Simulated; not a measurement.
Virtual-crystal alloy A(1-x)B(x) in sp3s* tight binding: sweeps and comparisons. A value that a table varies takes the place of the one given here.

sp3s* tight binding, nearest neighbours only: anion (a) at 0, cation (c) at a/4 (1,1,1), orbitals s, px, py, pz, s* on each; k in units of 2 pi/a. With phases e_j = exp(i (pi/2) k.n_j) for n = (1,1,1), (1,-1,-1), (-1,1,-1), (-1,-1,1): g0 = (e1+e2+e3+e4)/4, g1 = (e1+e2-e3-e4)/4, g2 = (e1-e2+e3-e4)/4, g3 = (e1-e2-e3+e4)/4. The diagonal holds the levels Esa, Epa, Exa (s*) and Esc, Epc, Exc. Anion-cation block: <sa|sc> = Vss g0; <sa|xc> = Vsapc g1; <xa|sc> = -Vscpa g1; <xa|xc> = Vxx g0; <xa|yc> = <ya|xc> = Vxy g3, <xa|zc> = <za|xc> = Vxy g2, <ya|zc> = <za|yc> = Vxy g1; <s*a|xc> = Vxapc g1; <xa|s*c> = -Vpaxc g1; y and z take g2 and g3 in place of g1; s-s* and s*-s* vanish.

Virtual crystal: a(x) = (1 - x) aA + x aB (Vegard); the six levels are averaged linearly; the seven couplings follow Harrison's rule, V(x) a(x)^2 = (1 - x) V_A aA^2 + x V_B aB^2. No spin-orbit coupling and no disorder. Gaps are measured from the top of the valence band at Gamma; the Delta value is the minimum on (kx,0,0) for kx from 0.5 to 1.

Parameters, chosen for this exercise (A near a published set for GaAs, B for InAs; such sets place X and L only to about 0.5 eV; not measured data): aA = 5.652 angstrom (lattice constant of A); aB = 6.053 angstrom (of B); pA = (-8.323, 1.039, -2.653, 3.681, 8.571, 6.75, -6.461, 1.954, 5.087, 4.485, 5.787, 4.838, 4.811) eV (order Esa, Epa, Esc, Epc, Exa, Exc, Vss, Vxx, Vxy, Vsapc, Vscpa, Vxapc, Vpaxc); pB = (-9.539, 0.909, -2.712, 3.724, 7.418, 6.727, -5.595, 1.835, 4.487, 3.041, 5.44, 3.38, 3.905) eV (the same for B); x = 0.28 (fraction of B).

## Gaps across the alloy

Bowing b from E(x) = (1 - x) E(0) + x E(1) - b x (1 - x), taken at x = 0.5.

Gaps (eV):
```
x      a (angstrom)   Gamma   Delta       L
0.000        5.6520  1.5663  2.0376  1.6978
0.125        5.7021  1.4066  2.0536  1.6381
0.250        5.7523  1.2520  2.0743  1.5836
0.375        5.8024  1.1024  2.0995  1.5345
0.500        5.8525  0.9576  2.1287  1.4905
0.625        5.9026  0.8175  2.1615  1.4515
0.750        5.9527  0.6821  2.1976  1.4173
0.875        6.0029  0.5512  2.2365  1.3877
1.000        6.0530  0.4247  2.2781  1.3625
```

bowing (eV): Gamma 0.152, Delta 0.117, L 0.159

The lowest valley is Gamma throughout. The bowing is +0.152 (Gamma), +0.117 (Delta) and +0.159 eV (L); a positive value means that the gap sags below the straight line. The virtual crystal leaves out the part of the bowing that comes from disorder and bond relaxation, and this model places the Delta and L valleys only roughly, so crossings, or their absence, can differ from those of the real alloy.

## Two ways to average the couplings

The gaps with the 1/a^2 rule and with a plain linear average of all thirteen parameters.

Gaps (eV):
```
x      Gamma   Delta       L  Gamma, linear  Delta, linear  L, linear
0.10  1.4381  2.0500  1.6496         1.4464         2.0442     1.6513
0.25  1.2520  2.0743  1.5836         1.2688         2.0615     1.5865
0.50  0.9576  2.1287  1.4905         0.9791         2.1100     1.4929
0.75  0.6821  2.1976  1.4173         0.6976         2.1824     1.4179
0.90  0.5255  2.2447  1.3823         0.5328         2.2371     1.3823
```

At x = 0.5 the two rules differ by -21.6 (Gamma), +18.7 (Delta) and -2.4 meV (L), with lattice constants 7.09 % apart: in terms of bowing, b = 4 times the sag at x = 0.5, the rule adds +0.086, -0.075 and +0.010 eV. The ends x = 0 and 1 are the same under both rules.

## Composition and lattice constants

Gaps of the alloy. Each row changes one parameter from the base and keeps the others.

Results:
```
case                 gap Gamma (eV)  gap Delta (eV)  gap L (eV)  kx of the Delta minimum
base                         1.2156          2.0800      1.5714                    1.000
x = 0.23                     1.2764          2.0707      1.5920                    1.000
aA = 5.765 angstrom          1.2195          2.0760      1.5716                    1.000
aB = 6.174 angstrom          1.2129          2.0840      1.5717                    1.000
```

The largest shifts from the base row, up to three for each result and ties (the steps differ in size, so this ranks the rows, not the parameters). gap Gamma (eV): x +0.0608, aA +0.0039, aB -0.0028. gap Delta (eV): x -0.0093, aB +0.0040, aA -0.0040. gap L (eV): x +0.0206, aB +0.0003, aA +0.0002. kx of the Delta minimum: unchanged at the printed digits by x, aA and aB. The lattice constants enter only through the weights of the couplings.

A small program: `OMP_NUM_THREADS=1 python calculate.py 1452587 1452588 out.jsonl`; about 0.05 s, one thread, shared Intel(R) Xeon(R) Processor @ 2.30GHz.
